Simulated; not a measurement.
Changing the temperature T: Ellingham lines: oxide stability, oxygen pressures, gas ratios and reactions at interfaces. Computed by a small Python program. Command: `OMP_NUM_THREADS=1 python calculate.py 3019173 3019174 out.jsonl elling sweep`. One thread of a shared host (Intel(R) Xeon(R) Processor @ 2.30GHz), about 0.01 s of CPU time with the checks.

dG = dH - T dS with constant dH and dS, pure solids at unit activity unless said otherwise, pressures in bar. The gas reaction is 2 CO + O2 -> 2 CO2. Melting, changes of phase, lower oxides and carbides, which would bend or add lines, are left out.

Inputs (values chosen for the exercise, modelled on WO2 (oxide 1) and SiO2 (oxide 2)):

| quantity | value | unit |
|---|---|---|
| dH of oxide 1 | -584.9 | kJ/mol O2 |
| dS of oxide 1 | -175 | J/(mol K) |
| dH of oxide 2 | -899.3 | kJ/mol O2 |
| dS of oxide 2 | -172 | J/(mol K) |
| dH of the gas reaction | -565 | kJ/mol O2 |
| dS of the gas reaction | -174 | J/(mol K) |
| metal atoms per O2 in oxide 1, n | 1 | - |
| activity of metal 1 in an alloy | 0.046 | - |
| gas ratio supplied, reducing over oxidising | 12 | - |
| dH of 2 C + O2 -> 2 CO | -223 | kJ/mol O2 |
| dS of 2 C + O2 -> 2 CO | 175 | J/(mol K) |

Reactions per mole of O2: W + O2 -> oxide 1; Si + O2 -> oxide 2. Gas buffer: CO/CO2.

Constants: R = 8.314462618 J/(mol K).

Method:
- dG = dH - T dS; metal and oxide coexist at log10 p(O2) = dG/(R T ln 10).
- Metal 2 + oxide 1 -> metal 1 + oxide 2 has dG_x = dG_2 - dG_1 per mole of O2 moved. With metal 1 dissolved at activity a the reaction gains n R T ln a; it is at equilibrium for log10 a* = -dG_x/(n R T ln 10). The lines cross at T_x = (dH_2 - dH_1)/(dS_2 - dS_1).
- log10 p(O2) of the gas = dG_gas/(R T ln 10) - 2 log10(ratio); an oxide is in equilibrium with the ratio log10 r* = (dG_gas - dG_oxide)/(2 R T ln 10).
- With r* the gas ratio in equilibrium with oxide 1 (a higher ratio reduces it), r* = ratio at T_r = (dH_gas - dH_1)/(dS_gas - dS_1 + 2 R ln ratio), given only if between 300 and 2500 K. Carbon reduces oxide 1 at 1 bar of CO above T_C = (dH_C - dH_1)/(dS_C - dS_1); log10 p(CO) at T = (dG_1 - dG_C)/(2 R T ln 10).

One run for each value:

| temperature T (K) | log10 p(O2) of oxide 1 | log10 p(O2) of oxide 2 | log10 p(O2) of the gas | log10 r* of oxide 1 | log10 a* | log10 p(CO) |
|---|---|---|---|---|---|---|
| 500 | -51.96 | -84.96 | -52.09 | 1.013 | 33.00 | -9.762 |
| 638 | -38.75 | -64.64 | -39.33 | 0.788 | 25.90 | -5.674 |
| 775 | -30.28 | -51.63 | -31.15 | 0.644 | 21.35 | -3.055 |
| 912 | -24.36 | -42.52 | -25.43 | 0.544 | 18.16 | -1.223 |
| 1050 | -19.96 | -35.75 | -21.18 | 0.469 | 15.80 | 0.139 |
| 1190 | -16.53 | -30.49 | -17.87 | 0.411 | 13.96 | 1.198 |
| 1320 | -14.00 | -26.60 | -15.43 | 0.368 | 12.60 | 1.981 |
| 1460 | -11.78 | -23.19 | -13.28 | 0.330 | 11.40 | 2.667 |
| 1600 | -9.95 | -20.37 | -11.51 | 0.299 | 10.42 | 3.234 |

Over the rows, log10 p(O2) of oxide 1 rises from -52.0 to -9.95; log10 p(O2) of oxide 2 rises from -85.0 to -20.4; log10 p(O2) of the gas rises from -52.1 to -11.5. Against 1/T, log10 p(O2) of oxide 1 is a straight line of slope dH/(R ln 10) = -30550 K.

Caution (rows 500, 638, 775, 912, 1050): at 1 bar of CO this gas lies below the carbon line and would drop soot, so the ratio cannot be held.

Extremes, crossings and ranges named in words are read from the listed rows.
